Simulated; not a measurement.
Quantum well in an electric field by finite differences: sweeps and comparisons. A value that a table varies takes the place of the one given here.

Finite differences on points z_i at the centres of cells of width h: H_ii = (c/h^2)(1/m_(i-1/2) + 1/m_(i+1/2)) + V_i, H_(i,i+1) = -(c/h^2)/m_(i+1/2), where m_(i+1/2) is the mean of the masses at the two points (the end values are repeated outwards), psi = 0 on the points beyond both ends, c = hbar^2/2m0. The field adds e F (z - z0) with z0 the middle of the structure; 1 kV/cm = 1e-5 eV/angstrom.

Constants: hbar^2/2m0 = 3.80998211 eV angstrom^2.

Values chosen for the exercise (near those of a GaAs well in AlAs, Gamma valley only: the X edge of AlAs, about 0.2 eV up, is left out; shifted at random, so the results belong to these values and not to a real crystal):
- layers = ((28, 1, 0.148), (42, 0, 0.066), (28, 1, 0.148)) (each layer: thickness in angstrom, band edge in eV, mass in m0)
- hf = 0.4375 angstrom (cell width of the fine grid)
- Fs = (0, 100, 200, 300, 400, 500, 600) kV/cm (fields)
- F = 250 kV/cm (field along z)
- Lw = 42 angstrom (well width)
- Lb = 28 angstrom (each outer barrier)
- V0 = 1 eV (barrier height)
- mw = 0.066 m0 (mass in the well)
- mb = 0.148 m0 (mass in the barriers)

## Stark shift

Fine grid. Perturbation theory: dE1 = e F z_11 - beta (e F)^2 with beta = sum_j z_1j^2/(E_j - E_1) over the 13 next levels at zero field, z from z0.

Levels against field:

| F (kV/cm) | E1 (eV) | E2 (eV) | dE1 (meV) | second order (meV) | <z - z0> (angstrom) | E2 - E1 (meV) |
|---|---|---|---|---|---|---|
| 0 | 0.1387 | 0.5736 | 0.00 | 0.00 | 0.0 | 434.9 |
| 100 | 0.1384 | 0.5736 | -0.29 | -0.29 | -0.6 | 435.2 |
| 200 | 0.1375 | 0.5737 | -1.15 | -1.15 | -1.2 | 436.2 |
| 300 | 0.1361 | 0.5739 | -2.59 | -2.60 | -1.7 | 437.8 |
| 400 | 0.1341 | 0.5740 | -4.60 | -4.62 | -2.3 | 439.9 |
| 500 | 0.1315 | 0.5742 | -7.16 | -7.22 | -2.8 | 442.6 |
| 600 | 0.1284 | 0.5743 | -10.28 | -10.39 | -3.4 | 445.9 |

z_11 = 0.00 angstrom
beta = 288.7 angstrom^2/eV

At zero field the state is centred, so the shift starts as F^2; it turns linear only if the state is pulled to one side. At 600 kV/cm E1 has moved by -10.28 meV, where second order gives -10.39 meV; they differ by 1.1 % there. The electron moves by -3.4 angstrom, against the rise of the potential. E2 - E1 grows with the field; the ends are 434.9 and 445.9 meV.

## Order of mass and momentum

Fine grid. Hermitian kinetic operators m^a p m^b p m^a with 2a + b = -1: H_ii = (c/h^2) m_i^(2a) (m_(i-1/2)^b + m_(i+1/2)^b) + V_i, H_(i,i+1) = -(c/h^2) m_i^a m_(i+1)^a m_(i+1/2)^b; BenDaniel-Duke is a = 0. The halved form has H_ii = 2c/(h^2 m_i) + V_i and H_(i,i+1) = -(c/2h^2)(1/m_i + 1/m_(i+1)). The shifts are measured against BenDaniel-Duke; the last column repeats E1 with cells of hf/4.

Levels (eV):

| operator | E1 | E2 | E1 - E1(BDD) (meV) | E1 at hf/4 |
|---|---|---|---|---|
| BenDaniel-Duke | 0.1369 | 0.5738 | 0.0 | 0.1370 |
| (1/m) p^2 + p^2 (1/m), halved | -0.7249 | -0.6224 | -861.8 | -18.9746 |
| m^(-1/2) p^2 m^(-1/2) | 0.2017 | 0.7106 | 64.8 | 0.2018 |
| m^(-1/4) p m^(-1/2) p m^(-1/4) | 0.1696 | 0.6406 | 32.7 | 0.1697 |
| one mass, the smallest | 0.1699 | 0.6446 | 33.0 | 0.1699 |

The three forms m^a p m^b p m^a span 64.8 meV in E1, 15 % of E2 - E1; they differ only at the mass steps (largest to smallest mass 2.24), where m^a psi is the continuous quantity. Dropping the mass step altogether moves E1 by +33.0 meV. Refining the grid moves the halved form by -18249.7 meV, against at most 0.15 meV for the other three: at an abrupt step it has no limit as the grid is refined.

## What each parameter does

Three layers: barrier, well, barrier; fine grid. The Stark shift is E1(F) - E1(0). Each row changes one parameter from the base and keeps the others.

Results:

| case | E1 (eV) | E2 - E1 (meV) | Stark shift (meV) | <z - z0> (angstrom) |
|---|---|---|---|---|
| base | 0.1369 | 436.9 | -1.80 | -1.44 |
| Lw = 35 angstrom | 0.1746 | 550.6 | -1.11 | -0.89 |
| Lb = 35 angstrom | 0.1369 | 436.7 | -1.80 | -1.44 |
| V0 = 0.8 eV | 0.1264 | 405.2 | -2.08 | -1.66 |
| mw = 0.0759 m0 | 0.1293 | 403.0 | -1.86 | -1.48 |
| mb = 0.1776 m0 | 0.1296 | 429.8 | -1.84 | -1.47 |
| F = 375 kV/cm | 0.1347 | 439.3 | -4.04 | -2.15 |

The largest shifts from the base row, up to three for each result and ties (the steps differ in size, so this ranks the rows, not the parameters). E1 (eV): Lw +0.0377, V0 -0.0105, mw -0.0076; unchanged at the printed digits by Lb. E2 - E1 (meV): Lw +113.7, mw -33.9, V0 -31.7. Stark shift (meV): F -2.24, Lw +0.69, V0 -0.28; unchanged at the printed digits by Lb. <z - z0> (angstrom): F -0.71, Lw +0.55, V0 -0.22; unchanged at the printed digits by Lb.

A small program; command `OMP_NUM_THREADS=1 python calculate.py 1281047 1281048 out.jsonl`; about 0.03 s on one thread of a shared Intel(R) Xeon(R) Processor @ 2.30GHz.
